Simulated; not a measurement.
# Interface traps by the conductance method, a continuum of levels: admittance against frequency

MOS capacitor on an n-type substrate; psi is the band bending, negative in depletion; only majority carriers are counted. The traps exchange electrons with the conduction band; their admittance lies in parallel with Cd, and that pair in series with Cox and Rs. w = 2 pi f.

Cox = 3.9 eps0/EOT, LD = sqrt(eps0 eps_r Vt/(q Nd)), u = psi/Vt, Cd = (eps0 eps_r/(sqrt(2) LD)) |exp(u) - 1|/sqrt(exp(u) - u - 1); ns = Nd exp(u); tau = 1/(sn vth ns), Cit = q Dit (Dit per eV). With x = w tau: Gp/w = Cit ln(1 + x^2)/(2 x), Cp = Cd + Cit arctan(x)/x. Z = Rs + 1/(i w Cox) + 1/(Gp + i w Cp); the bridge reads 1/Z = Gm + i w Cm. Ignoring Rs: Gp/w = w Cox^2 Gm/[Gm^2 + w^2 (Cox - Cm)^2].

Values chosen for this exercise; band and dielectric values close to those of In0.53Ga0.47As: temperature T = 300 K; relative permittivity eps_r = 13.8; donor density Nd = 2.1e16 cm^-3; equivalent oxide thickness EOT = 5.6 nm; band bending psi ps = -0.267 V; capture cross-section for electrons sn = 1.6e-15 cm^2; thermal velocity vth = 5.7e7 cm/s; interface trap density Dit = 2.5e12 cm^-2 eV^-1; series resistance times area Rs = 0.02 ohm cm^2.

Constants: q = 1.602176634e-19 C, kB = 1.380649e-23 J/K, Vt = kB T/q, eps0 = 8.8541878128e-14 F/cm where lengths are in cm. Results are converted to the units shown.

Result of one run:
```
f (Hz)	x	Gp/w (nF/cm^2)	Cp (nF/cm^2)	Cm (nF/cm^2)	Gm/w (nF/cm^2)	extracted Gp/w (nF/cm^2)
6.4e5	64.202	25.967	102.03	87.956	19.686	26.745
```

What becomes of these results when the signal frequency f is changed from 6.4e5 to 5600 Hz, all else the same?

Result of the changed run:
```
f (Hz)	x	Gp/w (nF/cm^2)	Cp (nF/cm^2)	Cm (nF/cm^2)	Gm/w (nF/cm^2)	extracted Gp/w (nF/cm^2)
5600	0.56177	97.782	457.26	265.46	32.023	97.922
```

The whole series:
```
f (Hz)	x	Gp/w (nF/cm^2)	Cp (nF/cm^2)	Cm (nF/cm^2)	Gm/w (nF/cm^2)	extracted Gp/w (nF/cm^2)
240	0.024076	4.8203	492.79	273.91	1.4914	4.8276
520	0.052164	10.433	492.50	273.84	3.2293	10.449
1100	0.11035	21.966	491.25	273.56	6.8124	21.999
2500	0.25079	48.710	484.77	272.08	15.261	48.783
5600	0.56177	97.782	457.26	265.46	32.023	97.922
12000	1.2038	149.02	384.33	244.96	55.413	149.21
27000	2.7085	156.80	272.31	201.70	73.291	156.97
59000	5.9186	121.29	187.30	154.03	69.907	121.44
1.3e5	13.041	78.967	138.22	118.16	52.309	79.176
2.9e5	29.092	46.414	113.48	97.700	33.283	46.802
6.4e5	64.202	25.967	102.03	87.956	19.686	26.745
```

Gp/w goes from 4.82 through a maximum of 157 (at f = 27000 Hz among the rows listed) to 26.0 nF/cm^2; the exact peak is 161 nF/cm^2 at 19700 Hz. Cp falls from 493 towards Cd = 92.3 nF/cm^2 as the traps cease to follow. Among the rows the measured Gm/w is largest at 27000 Hz.

Range of the model: In a narrow-gap semiconductor minority carriers respond as well once the bending nears the inversion point; they are left out.

Numbers from a small program (`OMP_NUM_THREADS=1 python calculate.py 2030015 2030016 out.jsonl`; about 0.01 s on one thread of a shared Intel Xeon 2.30GHz).
